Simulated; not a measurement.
# Liquidus of a compound AB in a simple-solution melt, liquid-phase epitaxy and vapour pressures, step by step

A worked calculation. Computed by a small Python program that keeps every step. Command: `OMP_NUM_THREADS=1 python calculate.py 3022956 3022957 out.jsonl liq35 walk`. One thread of a shared host (Intel(R) Xeon(R) Processor @ 2.30GHz), about 0.06 s of CPU time with the checks. Intermediate numbers are printed to about 7 digits and carried at full precision; extremes and crossings named in words are read from the listed rows.

x is the atom fraction of B in the melt. The melt is a simple solution: R T ln gamma_B = W (1 - x)^2, R T ln gamma_A = W x^2, W = a + b T. The solid AB is stoichiometric.

Inputs (values chosen for the exercise, modelled on InP for the melt):

| quantity | value | unit |
|---|---|---|
| melting point T_F | 1335 | K |
| entropy of fusion S_F | 58.8 | J/(mol K) |
| interaction a | 18.2 | kJ/mol |
| interaction slope b | -17.1 | J/(mol K) |
| saturation temperature T | 992 | K |
| step dT | 5.8 | K |
| cooling rate c | 0.78 | K/min |
| growth time t | 2.4 | min |
| diffusivity in the melt D | 9.4e-05 | cm^2/s |
| molar volume of the melt V_L | 17.5 | cm^3/mol |
| lattice constant a0 | 5.869 | angstrom |
| melt depth w | 9 | mm |
| heat of evaporation of A | 253 | kJ/mol |
| entropy of evaporation of A | 108 | J/(mol K) |
| heat of evaporation of B as (1/2) B2 | 105 | kJ/mol |
| entropy of evaporation of B as (1/2) B2 | 65.1 | J/(mol K) |

Growth programme: ramp cooling.

Constants: R = 8.314462618 J/(mol K); N_A = 6.02214076e+23 1/mol; k_B = 8.617333262e-05 eV/K.

## Solubility on the A-rich side

Liquidus (Vieland): f(x) = R T ln[4 x (1 - x)] + 2 W (1/2 - x)^2 + S_F (T_F - T) = 0. Newton steps with f' = (1 - 2x)[R T/(x (1 - x)) - 2 W], from the dilute estimate x = (1/4) exp[-(S_F (T_F - T) + W/2)/(R T)]; stop below 1e-13; f under 1e-6 shown as 0.

W = 1.2368 kJ/mol

Newton steps:

| step | x | f (J/mol) | f' (J/mol) |
|---|---|---|---|
| 1 | 0.02011009 | -2.163014e+02 | 399348.4 |
| 2 | 0.02065172 | -2.939474e+00 | 388589.7 |
| 3 | 0.02065929 | -5.532687e-04 | 388443.4 |
| 4 | 0.02065929 | 0 | 388443.4 |

solubility x = 0.02065929

The dilute estimate is 0.973 of the root. An ideal melt (W = 0) would dissolve x = 0.0222; the B-rich branch lies at 1 - x.

## Slope of the liquidus

dx/dT = -(df/dT)/f', df/dT = R ln[4 x (1 - x)] + 2 b (1/2 - x)^2 - S_F, f' = (1 - 2x)[R T/(x (1 - x)) - 2 W]. Concentrations: C_L = x N_A/V_L in the melt, C_S = 4/a0^3 in the solid; m = dT/dC_L.

dx/dT = 2.254178e-04 1/K

C_L = 7.109323e+20 1/cm^3

C_S = 1.978644e+22 1/cm^3

slope m = 1.289137e-19 K cm^3

apparent heat of solution k_B T^2 d ln x/dT = 0.9252710 eV

## Layer thickness

Semi-infinite melt (Hsieh): step d = 2 dT sqrt(D t/pi)/(C_S m); ramp d = (4/3) c sqrt(D/pi) t^(3/2)/(C_S m); supercooling is their sum. A melt of depth w can give at most w (undercooling)/(C_S m).

thickness d = 0.6423151 micrometre

largest thickness from this melt = 6.605135 micrometre

sqrt(D t)/w = 0.1292715

The layer uses 10 % of what the melt could give.

## Three programmes

The formulas are those given above.

Thickness (micrometre):

| t (min) | step | ramp | supercooling | sqrt(D t) (mm) |
|---|---|---|---|---|
| 0.2 | 0.861729 | 1.545170e-02 | 0.87718 | 0.335857 |
| 0.5 | 1.362514 | 6.107821e-02 | 1.42359 | 0.531037 |
| 1.0 | 1.926886 | 1.727553e-01 | 2.09964 | 0.750999 |
| 2.0 | 2.725028 | 4.886257e-01 | 3.21365 | 1.062073 |
| 5.0 | 4.308647 | 1.931463e+00 | 6.24011 | 1.679286 |
| 10.0 | 6.093347 | 5.463001e+00 | 11.55635 | 2.374868 |
| 20.0 | 8.617294 | 1.545170e+01 | 24.06899 | 3.358571 |

Step cooling goes as t^(1/2), ramp cooling as t^(3/2); they are equal at t = 3 dT/(2 c) = 11.2 min. The local exponent of their sum runs from 0.53 to 1.06. Rows with sqrt(D t) above about half the depth of 9 mm are overestimates.

## Vapour pressures and congruent evaporation

Over the A-rich liquidus: p_A = gamma_A (1 - x) exp(S_A/R - H_A/(R T)), p_B2 = [gamma_B x exp(S_B/R - H_B/(R T))]^2, in bar. Free evaporation is congruent while the A flux over this liquidus is at least the B flux; with A and B2 taken as equal in mass for the estimate, T_c solves p_A = 2 p_B2.

log10 p_A = -7.689487

log10 p_B2 = -7.501551

congruent temperature T_c = 907.1678 K

T is above T_c: in vacuum B leaves faster and droplets of A form unless a B flux is supplied.

## The liquidus

The formulas are those given above.

Solubility; ideal: W = 0; dilute: (1/4) exp[-(S_F (T_F - T) + W/2)/(R T)]:

| T (K) | x | ideal | dilute | W (kJ/mol) |
|---|---|---|---|---|
| 668 | 1.165217e-04 | 2.144342e-04 | 1.164750e-04 | 6.7772 |
| 774 | 1.012547e-03 | 1.487519e-03 | 1.009944e-03 | 4.9646 |
| 881 | 5.328016e-03 | 6.577700e-03 | 5.275643e-03 | 3.1349 |
| 988 | 1.977373e-02 | 2.131066e-02 | 1.926372e-02 | 1.3052 |
| 1095 | 5.758682e-02 | 5.622119e-02 | 5.461100e-02 | -0.5245 |
| 1202 | 1.414630e-01 | 1.316444e-01 | 1.286031e-01 | -2.3542 |
| 1282 | 2.634813e-01 | 2.482527e-01 | 2.222257e-01 | -3.7222 |
| 1322 | 3.811014e-01 | 3.704043e-01 | 2.849604e-01 | -4.4062 |

x over the ideal value is 0.54 in the first row and 1.03 in the last, and lies between 0.54 and 1.07: W > 0 lowers the solubility and W < 0 raises it, by about exp(-W/(2 R T)) when dilute. The dilute form is within 5 % in 4 of the eight rows. Near T_F the liquidus closes as a parabola about x = 1/2.

Checks made by the program: x against bracketed root finding (relative difference below 1e-10).
